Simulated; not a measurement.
From growth rate back to source less seed temperature: sublimation growth of silicon carbide: vapour species, transport through an inert gas, growth rate and heat balance. Computed by a small Python program. Command: `OMP_NUM_THREADS=1 python calculate.py 3121526 3121527 out.jsonl pvt inv`. One thread of a shared host (Intel(R) Xeon(R) Processor @ 2.30GHz), about 0.01 s of CPU time with the checks.

One-dimensional transport from source to seed; both surfaces are in equilibrium with SiC and carbon. Silicon is in excess in the vapour, so the carbon flux sets the growth. Molar volume of SiC 12.47 cm^3/mol; masses 28.09, 68.18 and 52.11 g/mol for Si, Si2C and SiC2.

Inputs (values chosen for the exercise, of the order of those over SiC in contact with graphite):

| quantity | value | unit |
|---|---|---|
| A(Si) | 12.82 | - |
| B(Si) | 27550 | K |
| A(Si2C) | 14.84 | - |
| B(Si2C) | 34220 | K |
| A(SiC2) | 15.13 | - |
| B(SiC2) | 34090 | K |
| seed temperature T | 2510 | K |
| gap L | 2.1 | cm |
| inert gas pressure p | 200 | Pa |
| diffusivity at 273 K and 1e5 Pa | 0.13 | cm^2/s |
| temperature exponent of D | 1.84 | - |
| sticking coefficient alpha | 0.43 | - |
| boule length | 0.63 | cm |

Constants: k_B = 1.380649e-23 J/K; u = 1.6605390666e-27 kg; N_A = 6.02214076e+23 1/mol.

Method:
- log10(p_i/Pa) = A_i - B_i/T.
- D = D0 (T_m/273)^n (1e5/p) at the mean temperature T_m. Flux of species i: J_i = (p_source - p_seed)/(R_d + R_i), R_d = k_B T_m L/D, R_i = 2 sqrt(2 pi m_i k_B T_m)/alpha for the two surfaces. Growth rate = (J_Si2C + 2 J_SiC2) V_m/N_A.
- Excess silicon = (J_Si + 2 J_Si2C + J_SiC2)/(J_Si2C + 2 J_SiC2) - 1.

Question. A run gave the result below. Find the source less seed temperature, known to lie between 17 and 37 K.

growth rate = 0.6991452 mm/h

Answer.

Each step takes the trial c = (a f_b - b f_a)/(f_b - f_a), f being the result less the target and a, b, c the logarithms of the listed values; c replaces end b, the old b replaces a if the sign of f changed, and otherwise f_a is halved.

Scan of the range:

| source less seed temperature (K) | growth rate (mm/h) |
|---|---|
| 17.0 | 0.59689 |
| 19.4 | 0.69117 |
| 22.0 | 0.79632 |
| 25.1 | 0.92593 |
| 28.6 | 1.07797 |
| 32.5 | 1.25480 |
| 37.0 | 1.46896 |

False position (Illinois rule, in the logarithm of the input) inside the bracket:

| step | end a | end b | trial | growth rate (mm/h) |
|---|---|---|---|---|
| 1 | 19.4000 | 22.0000 | 19.5860 | 0.698585 |
| 2 | 22.0000 | 19.5860 | 19.5990 | 0.699106 |
| 3 | 22.0000 | 19.5990 | 19.6008 | 0.699179 |
| 4 | 19.5990 | 19.6008 | 19.6000 | 0.699145 |
| 5 | 19.6008 | 19.6000 | 19.6000 | 0.699145 |

Growth rate rises at every point of a 13-point scan of the range (every second point is shown), so one value fits; it is bracketed by 19.4 and 22.0. Answer: source less seed temperature = 19.60 K.
